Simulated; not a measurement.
Changing the temperature T: Ellingham lines: oxide stability, oxygen pressures, gas ratios and reactions at interfaces. Computed by a small Python program. Command: `OMP_NUM_THREADS=1 python calculate.py 3008598 3008599 out.jsonl elling sweep`. One thread of a shared host (Intel(R) Xeon(R) Processor @ 2.30GHz), about 0.01 s of CPU time with the checks.

dG = dH - T dS with constant dH and dS, pure solids at unit activity unless said otherwise, pressures in bar. The gas reaction is 2 H2 + O2 -> 2 H2O. Melting, changes of phase, lower oxides and carbides, which would bend or add lines, are left out.

Inputs (values chosen for the exercise, modelled on NiO (oxide 1) and SiO2 (oxide 2)): dH of oxide 1 = -471.1 kJ/mol O2; dS of oxide 1 = -173 J/(mol K); dH of oxide 2 = -914.6 kJ/mol O2; dS of oxide 2 = -179 J/(mol K); dH of the gas reaction = -492 kJ/mol O2; dS of the gas reaction = -110 J/(mol K); metal atoms per O2 in oxide 1, n = 2; activity of metal 1 in an alloy = 0.12; gas ratio supplied, reducing over oxidising = 5600; dH of 2 C + O2 -> 2 CO = -223 kJ/mol O2; dS of 2 C + O2 -> 2 CO = 175 J/(mol K).

Reactions per mole of O2: 2 Ni + O2 -> oxide 1; Si + O2 -> oxide 2. Gas buffer: H2/H2O.

Constants: R = 8.314462618 J/(mol K).

Method:
- dG = dH - T dS; metal and oxide coexist at log10 p(O2) = dG/(R T ln 10).
- Metal 2 + oxide 1 -> metal 1 + oxide 2 has dG_x = dG_2 - dG_1 per mole of O2 moved. With metal 1 dissolved at activity a the reaction gains n R T ln a; it is at equilibrium for log10 a* = -dG_x/(n R T ln 10). The lines cross at T_x = (dH_2 - dH_1)/(dS_2 - dS_1).
- log10 p(O2) of the gas = dG_gas/(R T ln 10) - 2 log10(ratio); an oxide is in equilibrium with the ratio log10 r* = (dG_gas - dG_oxide)/(2 R T ln 10).
- With r* the gas ratio in equilibrium with oxide 1 (a higher ratio reduces it), r* = ratio at T_r = (dH_gas - dH_1)/(dS_gas - dS_1 + 2 R ln ratio), given only if between 300 and 2500 K. Carbon reduces oxide 1 at 1 bar of CO above T_C = (dH_C - dH_1)/(dS_C - dS_1); log10 p(CO) at T = (dG_1 - dG_C)/(2 R T ln 10).

One run for each value; columns: (1) temperature T (K); (2) log10 p(O2) of oxide 1; (3) log10 p(O2) of oxide 2; (4) log10 p(O2) of the gas; (5) log10 r* of oxide 1; (6) log10 a*; (7) log10 p(CO):
```
(1)       (2)      (3)      (4)      (5)     (6)      (7)
500   -40.178  -86.196  -53.149  -2.7370  23.009  -3.8705
638   -29.533  -65.529  -42.031  -2.5009  17.998  -1.0674
775   -22.715  -52.293  -34.911  -2.3497  14.789   0.7279
912   -17.945  -43.033  -29.929  -2.2439  12.544   1.9838
1050  -14.399  -36.148  -26.226  -2.1652  10.875   2.9176
1190  -11.642  -30.795  -23.346  -2.1040   9.577   3.6436
1320   -9.605  -26.842  -21.220  -2.0589   8.618   4.1799
1460   -7.818  -23.371  -19.353  -2.0192   7.777   4.6506
1600   -6.343  -20.508  -17.813  -1.9865   7.083   5.0389
```

Describe and explain the trends.

Over the rows, log10 p(O2) of oxide 1 rises from -40.2 to -6.34; log10 p(O2) of oxide 2 rises from -86.2 to -20.5; log10 p(O2) of the gas rises from -53.1 to -17.8. Against 1/T, log10 p(O2) of oxide 1 is a straight line of slope dH/(R ln 10) = -24610 K.

Extremes, crossings and ranges named in words are read from the listed rows.
